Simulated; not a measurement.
Worked calculation: crystal pulling from the melt: segregation, interface stability, heat balance and point-defect regime. Computed by a small Python program that keeps every step. Command: `OMP_NUM_THREADS=1 python calculate.py 3001555 3001556 out.jsonl pull walk`. One thread of a shared host (Intel(R) Xeon(R) Processor @ 2.30GHz), about 0.01 s of CPU time with the checks. Intermediate numbers are printed to about 5 digits and carried at full precision; extremes and crossings named in words are read from the listed rows.

A dilute solute; steady pulling with a flat interface unless it is found unstable.

Inputs (values chosen for the exercise, modelled on germanium in silicon): equilibrium coefficient k0 = 0.34; initial melt concentration C0 = 4.8e+18 1/cm^3; diffusivity in the melt D = 0.00021 cm^2/s; kinematic viscosity nu = 0.0037 cm^2/s; crystal rotation = 2 rpm; pull rate V = 0.52 mm/min; gradient in the melt G_L = 16 K/cm; solid conductivity k_S = 21.3 W/(m K); melt conductivity k_L = 65 W/(m K); latent heat per volume L = 4210 J/cm^3; melting point T_m = 1685 K; interface energy gamma = 0.38 J/m^2; frozen fraction g = 0.78; critical ratio xi_c = 0.15 mm^2/(min K).

Loss from the melt surface: none.

Constants: k_B = 1.380649e-23 J/K.

## Boundary layer and effective coefficient

delta = 1.61 D^(1/3) nu^(1/6) omega^(-1/2), omega = 2 pi rpm/60; k_eff = k0/[k0 + (1 - k0) exp(-V delta/D)] (Burton, Prim and Slichter); the melt at the interface is enriched by k_eff/k0.

boundary layer delta = 822.38 micrometre

V delta/D = 0.33939

k_eff = 0.41973

enrichment at the interface = 1.2345

k_eff has moved 12.1 % of the way from k0 to 1. A 10 % ripple of V gives striations of 1.97 % in C_s, since d ln k_eff/d ln V = (1 - k_eff) V delta/D.

## Concentration at the frozen fraction g

Axial profile: C_s = k_eff C0 (1 - g)^(k_eff - 1); bulk melt C_L = C_s/k_eff. Usable fraction: the g at which C_s has changed by 30 % from its first value (0.99 at most).

C_s = 4.8504e+18 1/cm^3

C_L = 1.1556e+19 1/cm^3

usable fraction = 0.36373

C_s rises along the crystal.

## Heat balance and the ratio V/G

k_S G_S = k_L G_L + L V; the largest rate for this G_S, with G_L = 0, is k_S G_S/L. Voronkov: the crystal grows vacancy-rich if V/G_S > xi_c and interstitial-rich if below; at fixed G_L the neutral rate solves V = xi_c G_S(V).

gradient in the solid G_S = 65.956 K/cm

largest rate = 2.0022 mm/min

V/G_S = 0.078840 mm^2/(min K)

neutral pull rate = 1.4478 mm/min

V/G_S is 0.53 xi_c: interstitials survive and can form dislocation loops. Latent heat makes up 26 % of the flux.

## Constitutional supercooling

Liquidus slope per concentration (van 't Hoff): |m| = k_B T_m^2 (1 - k0)/L. Solute gradient at the interface: G_C = (V/D) C_s (1 - k0)/k0. Constitutional supercooling sets in when |m| G_C > G_L. Critical C_s from the equality.

|m| = 6.1453e-21 K cm^3

|m| G_C = 0.23879 K/cm

critical C_s = 3.2500e+20 1/cm^3

ratio |m| G_C/G_L = 0.014925

The interface is stable by this test, with a margin of 67.

## Morphological stability

Liquidus slope per concentration (van 't Hoff): |m| = k_B T_m^2 (1 - k0)/L. Solute gradient at the interface: G_C = (V/D) C_s (1 - k0)/k0. Constitutional supercooling sets in when |m| G_C > G_L. Mullins-Sekerka for a thick solute layer: a ripple of wave number w grows if S(w) = -Gam w^2 - G* + |m| G_C (w* - V/D)/(w* - (1 - k0) V/D) > 0, Gam = gamma T_m/L, G* = (k_S G_S + k_L G_L)/(k_S + k_L), w* = V/(2D) + sqrt((V/(2D))^2 + w^2). The critical C_s is that at which the maximum of S over w is zero.

critical C_s, Mullins-Sekerka = 5.8671e+20 1/cm^3

wavelength at onset = 568.82 micrometre

ratio to the constitutional value = 1.8053

The full theory allows 1.81 times more solute: the weighted gradient G* replaces G_L, and capillarity and lateral diffusion help. At g the interface is stable.

## Along the crystal

Axial profile: C_s = k_eff C0 (1 - g)^(k_eff - 1); bulk melt C_L = C_s/k_eff.

Axial profile:
```
g     C_s (1/cm^3)  C_s/C_s(0)  the same for k0, no loss  C_s over constitutional limit  C_s over Mullins-Sekerka limit
0.00    2.0147e+18      1.0000                     1.000                       0.006199                        0.003434
0.20    2.2932e+18      1.1382                     1.159                       0.007056                        0.003909
0.40    2.7098e+18      1.3450                     1.401                       0.008338                        0.004619
0.60    3.4286e+18      1.7018                     1.831                       0.010550                        0.005844
0.75    4.5037e+18      2.2354                     2.497                       0.013858                        0.007676
0.85    6.0576e+18      3.0067                     3.498                       0.018639                        0.010325
0.92    8.7240e+18      4.3302                     5.296                       0.026843                        0.014869
0.97    1.5413e+19      7.6505                    10.118                       0.047426                        0.026271
```

C_s changes by a factor 7.65 up to g = 0.97, against 10.1 for k0 without loss. Neither limit is reached.

Checks made by the program: the striation formula against a difference (relative difference below 1e-10).
